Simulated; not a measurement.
What moves the results: six-band k.p model of the valence band of a wurtzite crystal. A value that a table varies takes the place of the one given here.

At k = 0: E1 = D1c + D2c + Te + Le (pure HH); E2, E3 = Le + u +/- sqrt(u^2 + 2 D3c^2), u = (D1c - D2c + Te)/2, D1c = Dcr, D2c = D3c = Dso/3. The weight of LH in state 2 is fL = (E2 - Le)^2/((E2 - Le)^2 + 2 D3c^2). Relative strengths of transitions to the conduction band: for E perpendicular to c (TE) 1/2, fL/2, (1 - fL)/2; for E along c (TM) 0, 1 - fL, fL, with one momentum element for both directions.

Strain of a c-plane layer: exx = eyy = e_par, ezz = -2 (C13/C33) e_par; Le = D1 ezz + D2 (exx + eyy), Te = D3 ezz + D4 (exx + eyy).

Conduction edge: Ec = (top of the unstrained valence band) + Eg + (a1 + D1) ezz + (a2 + D2)(exx + eyy).
Constants: kB = 8.617333262e-05 eV/K.

Inputs chosen for the exercise (near those of AlGaN; the results hold for these values, not for the real material):
```
symbol  value   unit  meaning
Dcr     -0.088  eV    crystal-field splitting
Dso     0.0177  eV    spin-orbit splitting
Eg      5.136   eV    direct gap at Gamma from the top of the unstrained valence band
a1      -4.02   eV    gap potential along c
a2      -11.47  eV    gap potential in the plane
D1      -12.13  eV
D2      6.73    eV
D3      8.34    eV
D4      -4.06   eV
C13     108     GPa
C33     371     GPa
T       300     K     temperature
e_par   0.0103        exx = eyy of a c-plane layer
```

## Strain and the order of the valence edges

Edges from the unstrained top. Degree of polarisation (TE - TM)/(TE + TM), each state weighted by exp(E/kT) alone (equal densities of states).

Results:
```
e_par (%)  E1 (meV)  E2 (meV)  E3 (meV)     fL  lowest transition (eV)  polarisation
-0.80        -143.2    -150.3    -169.7  0.755                  5.2798         0.290
-0.60        -128.1    -120.3    -143.5  0.153                  5.2568        -0.190
-0.40        -113.0     -81.2    -126.4  0.035                  5.2175        -0.593
-0.20         -97.9     -40.8    -110.7  0.014                  5.1769        -0.824
0.00          -82.8       0.0     -95.4  0.008                  5.1360        -0.929
0.20          -67.7      40.9     -80.1  0.005                  5.0950        -0.971
0.40          -52.6      81.8     -64.9  0.003                  5.0539        -0.988
0.60          -37.6     122.8     -49.8  0.002                  5.0127        -0.994
0.80          -22.5     163.8     -34.6  0.002                  4.9716        -0.997
```

E1 = E2 requires Dcr + Te = 0, which here falls at e_par = -0.68 %, inside the sweep: state 1 is on top for smaller e_par and state 2 beyond. The polarisation goes from +0.29 to -1.00 and changes sign between -0.80 and -0.60 %; the lowest transition moves by -193 meV per 1 % on average.

## Crystal field against spin-orbit coupling

No strain; Dcr is varied.

Results:
```
Dcr (meV)  Dcr/Dso  E1 (meV)  E2 (meV)  E3 (meV)  E1 - E2 (meV)  E1 - E3 (meV)     fL
-47.2        -2.67     -41.3       1.3     -54.4          -42.6           13.1  0.023
-23.6        -1.33     -17.7       2.2     -31.7          -19.9           14.0  0.065
-11.8        -0.67      -5.9       3.3     -21.0           -9.2           15.1  0.136
-5.9         -0.33       0.0       4.3     -16.1           -4.3           16.1  0.211
0.0           0.00       5.9       5.9     -11.8            0.0           17.7  0.333
5.9           0.33      11.8       8.3      -8.3            3.5           20.1  0.500
11.8          0.67      17.7      11.8      -5.9            5.9           23.6  0.667
23.6          1.33      29.5      21.0      -3.3            8.5           32.8  0.864
47.2          2.67      53.1      42.9      -1.6           10.2           54.7  0.964
```

At Dcr = 0 the cubic pattern returns: E1 = E2, E3 lies Dso = 17.7 meV lower and fL = 0.333 (1/3). For large positive Dcr, E1 - E2 tends to 2 Dso/3 = 11.8 meV (last row 10.2) and state 2 turns LH-like; for negative Dcr state 2 rises to the top and turns CH-like (98 % in the first row). In every row the two splittings add up to Dcr + Dso and multiply to (2/3) Dcr Dso.

## What each parameter does

Splittings at k = 0 under the strain, fL and the lowest transition. Each row changes one parameter from the base and keeps the others.

Results:
```
case              E1 - E2 (meV)  E1 - E3 (meV)      fL  lowest transition (eV)
base                    -216.05          12.11  0.0013                  4.9243
C33 = 445.2 GPa         -207.73          12.12  0.0014                  4.9202
Dso = 0.01416 eV        -217.13           9.64  0.0009                  4.9241
D4 = -3.248 eV          -199.35          12.13  0.0016                  4.9242
Dcr = -0.1056 eV        -233.63          12.08  0.0012                  4.9242
a2 = -9.176 eV          -216.05          12.11  0.0013                  4.9715
D1 = -14.556 eV         -216.05          12.11  0.0013                  4.9243
C13 = 86.4 GPa          -206.07          12.12  0.0015                  4.9194
D2 = 5.384 eV           -216.05          12.11  0.0013                  4.9243
```

The largest shifts from the base row, up to three for each result and ties (the steps differ in size, so this ranks the rows, not the parameters). E1 - E2 (meV): Dcr -17.58, D4 +16.70, C13 +9.99; unchanged at the printed digits by a2, D1 and D2. E1 - E3 (meV): Dso -2.47, D4 +0.02, Dcr -0.02; unchanged at the printed digits by a2, D1 and D2. fL: Dso -0.0005, D4 +0.0002, Dcr -0.0002; unchanged at the printed digits by a2, D1 and D2. lowest transition (eV): a2 +0.0473, C13 -0.0048, C33 -0.0040; unchanged at the printed digits by D1 and D2. D1 and D2 shift all valence edges and the conduction edge alike, so they drop out of splittings and transitions.

(a small program, `OMP_NUM_THREADS=1 python calculate.py 1080493 1080494 out.jsonl`, Intel(R) Xeon(R) Processor @ 2.30GHz, 1 thread, shared host, about 0.01 s.)
